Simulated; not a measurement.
Worked calculation: diffusion-limited precipitation (Ham) of oxygen in silicon, with curvature and internal gettering. Computed by a small Python program that keeps every step. Command: `OMP_NUM_THREADS=1 python calculate.py 3006812 3006813 out.jsonl oxyprecip walk`. One thread of a shared host (Intel(R) Xeon(R) Processor @ 2.30GHz), about 0.02 s of CPU time with the checks. Intermediate numbers are printed to about 5 digits and carried at full precision; extremes and crossings named in words are read from the listed rows.

N equal spheres grow from a supersaturated solution; each draws the steady flux of an isolated sphere, and the matrix concentration C falls as they grow.

Inputs (values chosen for the exercise, modelled on interstitial oxygen and iron in Czochralski silicon):

| quantity | value | unit |
|---|---|---|
| oxygen concentration C0 | 6.2e+17 | 1/cm^3 |
| solubility prefactor | 9.1e+22 | 1/cm^3 |
| solubility energy | 1.52 | eV |
| diffusion prefactor | 0.11 | cm^2/s |
| diffusion energy | 2.54 | eV |
| oxygen density in the precipitate C_p | 4.6e+22 | 1/cm^3 |
| interface energy gamma | 0.55 | J/m^2 |
| precipitate density N | 1.5e+09 | 1/cm^3 |
| starting radius r0 | 3.2 | nm |
| temperature T | 1025 | C |
| time t | 25 | h |
| metal diffusion prefactor | 0.0012 | cm^2/s |
| metal diffusion energy | 0.68 | eV |
| gettering temperature T_g | 700 | C |

Constants: k_B = 8.617333262e-05 eV/K; k_B = 1.380649e-23 J/K.

## Solubility, diffusivity and critical radius

C* and D are prefactor x exp(-energy/(k_B T)); S = C0/C*; capillary length l = 2 gamma/(C_p k_B T); critical radius r_c = l/ln S (strain ignored). Temperatures in kelvin are T(C) + 273.15.

solubility C* = 1.1428e+17 1/cm^3

diffusivity D = 1.5150e-11 cm^2/s

supersaturation S = 5.4251

capillary length l = 1.3342 nm

critical radius r_c = 0.78899 nm

r0 is 4.06 times r_c, so the particles grow.

## Ham scales

Final radius without curvature: r_f = (r0^3 + 3 (C0 - C*)/(4 pi N C_p))^(1/3); time constant tau = 1/(4 pi N D r_f). Early law: r^2 = r0^2 + 2 D t (C0 - C*)/C_p.

final radius r_f = 120.50 nm

time constant tau = 80.723 h

radius from the early law = 54.847 nm

## Growth for the time t

dr/dt = D (C - C* exp(l/r))/(C_p r), C = C0 - (4 pi/3) N C_p (r^3 - r0^3), integrated adaptively (tolerance 1e-10); oxygen precipitated = C0 - C, its share of the excess = (C0 - C)/(C0 - C*).

radius r = 53.553 nm

oxygen precipitated = 4.4381e+16 1/cm^3

share of the excess precipitated = 0.087759

t/tau = 0.310: depletion slows the growth.

## Full kinetics against the limiting laws

Share precipitated = (4 pi/3) N C_p (r^3 - r0^3)/(C0 - C*). Early law as above; Avrami form 1 - exp(-(2t/(3 tau))^(3/2)), which has the early slope for r0 = 0; late law 1 - share proportional to exp(-t/tau). Early-law shares above 1 are formal, as that law ignores depletion.

Course of precipitation:

| t/tau | t (h) | r (nm) | share, full | share, early law | share, Avrami |
|---|---|---|---|---|---|
| 0.03 | 2.42 | 17.05 | 2.8159e-03 | 2.9606e-03 | 2.8244e-03 |
| 0.10 | 8.07 | 30.88 | 1.6807e-02 | 1.7468e-02 | 1.7066e-02 |
| 0.20 | 16.14 | 43.40 | 4.6698e-02 | 4.9054e-02 | 4.7520e-02 |
| 0.40 | 32.29 | 60.37 | 1.2571e-01 | 1.3823e-01 | 1.2865e-01 |
| 0.70 | 56.51 | 77.28 | 2.6377e-01 | 3.1950e-01 | 2.7297e-01 |
| 1.00 | 80.72 | 88.87 | 4.0114e-01 | 5.4517e-01 | 4.1977e-01 |
| 1.50 | 121.08 | 101.43 | 5.9637e-01 | 1.0010e+00 | 6.3212e-01 |
| 2.00 | 161.45 | 108.92 | 7.3843e-01 | 1.5408e+00 | 7.8553e-01 |
| 3.00 | 242.17 | 116.17 | 8.9609e-01 | 2.8299e+00 | 9.4089e-01 |
| 4.00 | 322.89 | 118.84 | 9.5928e-01 | 4.3563e+00 | 9.8715e-01 |

The share grows as t^1.47 between the second and third rows (3/2 for negligible r0). The early law is within 10 % in 4 of the 10 rows. Between the last rows 1 - share decays at a rate 0.94/tau (1/tau in the late limit without curvature). The Avrami form gives 0.632 against 0.596 at 1.5 tau and 0.987 against 0.959 at 4 tau; its exponent keeps growing as t^(3/2), and it leaves out the curvature that keeps some oxygen in solution.

## Gettering of a fast metal

The precipitates act as perfect sinks: tau_g = 1/(4 pi N r D_m) with r after the time t, D_m = prefactor x exp(-energy/(k_B T_g)); mean spacing N^(-1/3).

metal diffusivity D_m = 3.6106e-07 cm^2/s

gettering time tau_g = 27.437 s

mean spacing = 8.7358 um

Caution: one size class, no nucleation, no strain and no self-interstitials: real distributions coarsen, and the sinks work only while the metal is supersaturated.

Checks made by the program: integration without curvature against Ham's closed form (relative difference 2e-10).
